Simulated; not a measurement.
# X-ray reflectivity of a thin film on silicon: critical angles, Parratt recursion, fringes and roughness, step by step

A worked calculation. Computed by a small Python program that keeps every step. Command: `OMP_NUM_THREADS=1 python calculate.py 3120010 3120011 out.jsonl xrr walk`. One thread of a shared host (Intel(R) Xeon(R) Processor @ 2.30GHz), about 0.01 s of CPU time with the checks. Intermediate numbers are printed to about 6 digits and carried at full precision; extremes and crossings named in words are read from the listed rows.

n = 1 - delta + i beta; the classical electron radius is r_e = 2.8179403e-6 nm. Layer 0 is vacuum, 1 the film, 2 the substrate.

Inputs (values chosen for the exercise, modelled on Al2O3 on silicon, copper K-alpha radiation): wavelength lambda = 0.15406 nm; film density rho = 3.23 g/cm^3; effective electrons per unit mass, film = 0.492 mol/g; beta/delta, film = 0.013; film thickness d = 57.7 nm; roughness of the surface sigma_1 = 0.21 nm; roughness of the interface sigma_2 = 0.13 nm; substrate density = 2.33 g/cm^3; effective electrons per unit mass, substrate = 0.507 mol/g; beta/delta, substrate = 0.023; grazing angle theta = 0.803 degrees.

Constants: N_A = 6.02214076e+23 1/mol.

## Optical constants

delta = r_e lambda^2 rho_e/(2 pi), rho_e = density x electrons per mass x N_A; critical angle sqrt(2 delta), q_c = 4 sqrt(pi r_e rho_e).

Constants:
```
layer      rho_e (1/nm^3)        delta         beta  critical angle (degrees)  q_c (1/nm)
film              957.015  1.01871e-05  1.32432e-07                  0.258620    0.368180
substrate         711.402  7.57263e-06  1.74170e-07                  0.222977    0.317437
```

The film is denser in electrons than the substrate, and thick enough to set the edge of total reflection.

## Critical angle of the film

The formulas are those given above.

critical angle of the film = 0.258620 degrees

## Reflectivity at one angle

k_j = (2 pi/lambda) sqrt(sin^2 theta - 2 delta_j + 2 i beta_j); r_ij = (k_i - k_j)/(k_i + k_j) x exp(-2 k_i k_j sigma^2) (Nevot-Croce); r = (r_01 + r_12 p)/(1 + r_01 r_12 p), p = exp(2 i k_1 d); R = |r|^2.

k_0, k_1, k_2 (1/nm): [0.571569, 0.541112+0.000407i, 0.549090+0.000528i]

1000 r_01 = 26.6359-0.3663i

1000 r_12 = -7.24484-0.10311i

p = 0.883357-0.360560i

reflectivity R = 4.12781e-04

q = 4 pi sin(theta)/lambda = 1.14314 1/nm

## Fringe period, contrast and decay

Far above the critical angle the period is d theta = lambda/(2 d), or 2 pi/d in q; the envelope runs between (|r_01| - |r_12 p|)^2 and (|r_01| + |r_12 p|)^2; contrast = 2 a b/(a^2 + b^2) with a = |r_01|, b = |r_12 p|; roughness factors on the amplitudes are about exp(-q^2 sigma^2/2).

period in theta = 0.0764904 degrees

period in q = 0.108894 1/nm

contrast = 0.486280

roughness factor, surface = 0.971597

roughness factor, interface = 0.989019

## Thickness from the minima

Minima of R theta^4 are located on 6001 points over 7.5 periods, from 1.15 times the larger critical angle. With refraction, sin^2(theta_m) = 2 delta + m^2 (lambda/(2 d))^2, m integer or half-integer; the first six minima are used, and the first order is the one that minimises the largest residual of the least-squares line plus the distance of its intercept from 2 delta. Without refraction, d = lambda/(2 x mean step of sin theta).

Minima:
```
order m  theta (degrees)  sin^2 theta
2               0.300664  2.75369e-05
3               0.345889  3.64438e-05
4               0.400580  4.88794e-05
5               0.461581  6.48994e-05
6               0.526598  8.44696e-05
7               0.594387  1.07616e-04
```

d with refraction = 57.7463 nm

d without refraction = 75.1326 nm

Against d = 57.7 nm the errors are +0.08 % with and +30.21 % without refraction. The orders are integers, as r_01 and r_12 have opposite signs for a film denser than the substrate.

## Which roughness does what

R is averaged over one period above each angle (64 points); contrast = (max - min)/(max + min) of R theta^4 over that period. Cases: smooth; only sigma_1; only sigma_2; both.

Mean R and contrast:
```
theta (degrees)     R smooth  contrast   R, sigma_1  contrast, sigma_1   R, sigma_2  contrast, sigma_2      R, both  contrast, both
0.8              6.49709e-04  0.474792  6.13843e-04           0.484944  6.49017e-04           0.470360  6.13147e-04        0.480424
1.2              1.35907e-04  0.476939  1.20162e-04           0.508478  1.35471e-04           0.466501  1.19727e-04        0.497642
1.8              2.70344e-05  0.476671  2.05389e-05           0.546623  2.68509e-05           0.453263  2.03557e-05        0.521204
2.5              7.28647e-06  0.477180  4.30871e-06           0.610885  7.19842e-06           0.433456  4.22103e-06        0.560307
3.5              1.91029e-06  0.478142  7.02777e-07           0.737164  1.87048e-06           0.394394  6.62909e-07        0.629339
```

At 2.5 degrees sigma_1 alone multiplies the mean R by 0.59 and sigma_2 alone by 0.99; the contrast goes from 0.48 (smooth) to 0.61 and 0.43.

Checks made by the program: smooth bare substrate far above q_c against (q_c/2q)^4 (relative difference 1e-03).
